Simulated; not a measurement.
Worked calculation: silicon, its oxide and volatile SiO: active and passive oxidation, oxide removal in vacuum and hydrogen. Computed by a small Python program that keeps every step. Command: `OMP_NUM_THREADS=1 python calculate.py 3014076 3014077 out.jsonl sioeq walk`. One thread of a shared host (Intel(R) Xeon(R) Processor @ 2.30GHz), about 0.01 s of CPU time with the checks. Intermediate numbers are printed to about 6 digits and carried at full precision; extremes and crossings named in words are read from the listed rows.

Ideal gases, pure solids, standard pressure 1e5 Pa; N_Si = 49.9 atoms/nm^3, N_ox = 22.1 SiO2/nm^3, masses SiO 44.085 u and O2 31.998 u.

Inputs (values chosen for the exercise, modelled on the Si-O-H system):
```
quantity                                             value       unit
dH of Si + SiO2 -> 2 SiO(g)                          693.4     kJ/mol
dS of Si + SiO2 -> 2 SiO(g)                            328  J/(mol K)
dH of Si + 2 H2O -> SiO2 + 2 H2                     -416.6     kJ/mol
dS of Si + 2 H2O -> SiO2 + 2 H2                      -63.8  J/(mol K)
temperature T                                         1140          K
total pressure p                                     10000         Pa
oxidant fraction y                                   0.039        ppm
gas diffusivity of the oxidant at 273 K and 1e5 Pa    0.83     cm^2/s
diffusivity ratio D(SiO)/D(oxidant)                    0.6          -
boundary layer delta                                   1.2         cm
oxide thickness d                                      1.1         nm
evaporation coefficient alpha of SiO                 0.079          -
```

Ambient: H2O in hydrogen.

Constants: R = 8.314462618 J/(mol K); u = 1.6605390666e-27 kg; k_B = 1.380649e-23 J/K; e = 1.602176634e-19 C; N_A = 6.02214076e+23 1/mol.

## SiO pressure over Si and SiO2

At the Si/SiO2 contact p_eq(SiO) = 1e5 Pa x exp[-(dH - T dS)/(2 R T)]. Free evaporation: flux = alpha p_eq/sqrt(2 pi M k_B T); two SiO remove one SiO2, so the oxide thins at flux/(2 N_ox).

p_eq(SiO) = 0.00479599 Pa

evaporation flux = 4.45299 1/(nm^2 s)

thinning rate = 0.100746 nm/s

time to remove the oxide in vacuum = 10.9185 s

p_eq rises a decade for each 72 K. Caution: real oxides go by voids that nucleate and spread, which takes longer than uniform thinning.

## Active or passive

At the Si/SiO2 contact p_eq(SiO) = 1e5 Pa x exp[-(dH - T dS)/(2 R T)]. Wagner's model: across one boundary layer the oxidant flows in and SiO out, Si + H2O -> SiO + H2, so p_SiO(surface) = p_ox/ratio of diffusivities. Oxide forms when this reaches p_eq: p_c = [D(SiO)/D(ox)] p_eq. D = D0 (T/273)^1.75 (1e5/p); etch rate when active = D p_ox/(delta k_B T N_Si). The oxidant pressure at the surface is taken as zero. p_ox = y p.

oxidant pressure p_ox = 3.90e-04 Pa

critical pressure p_c = 0.00287760 Pa

p_ox/p_c = 0.135530

etch rate at min(p_ox, p_c) = 0.0251375 nm/min

temperature above which the surface stays bare = 1080.94 K

Active: the surface is free of oxide and is etched in step with the oxidant pressure.

## Can hydrogen reduce the oxide directly?

Si + 2 H2O = SiO2 + 2 H2 is in equilibrium at p(H2O)/p(H2) = exp[(dH - T dS)/(2 R T)].

equilibrium water fraction = 0.0132484 ppm

p_c over the pressure for direct reduction = 21.7204

Direct reduction needs under 0.013 ppm of water, whereas the SiO route tolerates 0.29 ppm: a hydrogen bake cleans through SiO, helped by low total pressure.

## Removing the oxide in this ambient

The net loss of SiO is the evaporation flux alpha p_eq/sqrt(2 pi M k_B T) in series with diffusion, D(SiO) p_eq/(delta k_B T) with D(SiO) = ratio x D0 (T/273)^1.75 (1e5/p), less the oxidant supply, p_ox/p_c times that diffusion flux; time = 2 N_ox d/flux; none if the net flux is not positive (shown as 0).

net flux of SiO = 0.128184 1/(nm^2 s)

bake time = 379.299 s

The bake takes 35 times as long as in vacuum.

## The boundary against temperature

The formulas are those given above.

Boundary:
```
T (K)  p_eq(SiO) (Pa)     p_c (Pa)  p_c/p (ppm)  largest etch rate, at p_ox = p_c (nm/min)  state at p_ox
973       9.00318e-06  5.40191e-06  5.40191e-04                                3.09180e-04        passive
1048      1.93355e-04  1.16013e-04  1.16013e-02                                7.02033e-03        passive
1123      2.75679e-03  1.65408e-03  1.65408e-01                                1.05419e-01         active
1198      2.81810e-02  1.69086e-02  1.69086e+00                                1.13118e+00         active
1273      2.19054e-01  1.31432e-01  1.31432e+01                                9.20244e+00         active
1348      1.35533e+00  8.13195e-01  8.13195e+01                                5.94350e+01         active
1423      6.91997e+00  4.15198e+00  4.15198e+02                                3.16038e+02         active
1498      3.00099e+01  1.80059e+01  1.80059e+03                                1.42439e+03         active
```

From 973 to 1498 K the tolerated oxidant rises by 6.5 decades, with the slope dH/2 = 3.59 eV. The given ambient is active in 6 of the eight rows. At 973 K a bare surface needs under 5.4e-6 Pa of oxidant, which is why cool epitaxy needs ultraclean gas, low pressure or high vacuum.

Checks made by the program: van 't Hoff slope (relative difference below 1e-10).
